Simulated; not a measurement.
Low-temperature mobility of a two-dimensional electron gas with static screening: one step, computed by a small program. Command: `OMP_NUM_THREADS=1 python calculate.py 3023455 3023456 out.jsonl twodeg walk`. One thread of a shared host (Intel(R) Xeon(R) Processor @ 2.30GHz), about 0.02 s of CPU time with the checks.

One subband is filled, the gas is degenerate and scatters at the Fermi circle; one permittivity serves on both sides of the interface. All formulas are in SI units, masses times m_0. Piezoelectric and polar phonons are left out, and n_s is taken as set by a gate, independent of N_i.

Question. The integrands at a few angles. Form factors with u = q/b: screening G(q) = [1 + 9u/8 + 3u^2/8]/(1 + u)^3, remote charge P(q) = exp(-q d)/(1 + u)^3. Dielectric function eps(q) = 1 + q_TF G(q)/q, with q = 2 k_F sin(theta/2). Roughness: <|U|^2> = (e F)^2 S(q), S = pi Delta^2 Lambda^2 exp(-q^2 Lambda^2/4). Remote charges: <|U|^2> = N_i [e^2 P(q)/(2 eps eps_0 q)]^2. The last two columns are (m/(pi hbar^3)) <|U|^2>/eps(q)^2.

Inputs (values chosen for the exercise, modelled on a GaN heterojunction):
```
quantity,value,unit
in-plane mass m,0.196,m_0
permittivity eps,9.74,-
roughness height Delta,0.47,nm
correlation length Lambda,2.7,nm
remote charge density N_i,3.9e+10,1/cm^2
distance d of the charges from the interface,16,nm
temperature T,40,K
```

Wave function: Fang-Howard. Roughness spectrum: Gaussian.

k_F = 0.2506628 1/nm

b = 0.6258392 1/nm

q_TF = 0.7605469 1/nm

effective field F = 0.1042235 MV/cm

Constants: m_0 = 9.1093837015e-31 kg; hbar = 1.054571817e-34 J s; e = 1.602176634e-19 C; eps_0 = 8.8541878128e-12 F/m.

Give: Integrands (1e9/(s rad)).

Answer.

Integrands (1e9/(s rad)):
```
theta (degrees),q (1/nm),G,eps(q),roughness,remote charges
5,0.0219,0.9380,33.62,0.6,3.130e+02
15,0.0654,0.8324,10.67,6.0,5.820e+01
30,0.1298,0.7099,5.16,24.9,4.741e+00
60,0.2507,0.5499,2.67,85.6,4.071e-02
90,0.3545,0.4573,1.98,138.5,6.805e-04
135,0.4632,0.3868,1.64,172.9,9.616e-06
180,0.5013,0.3666,1.56,178.5,2.173e-06
```

Caution: k_B T exceeds a quarter of E_F, so scattering at the Fermi circle alone and zero-temperature screening are rough.
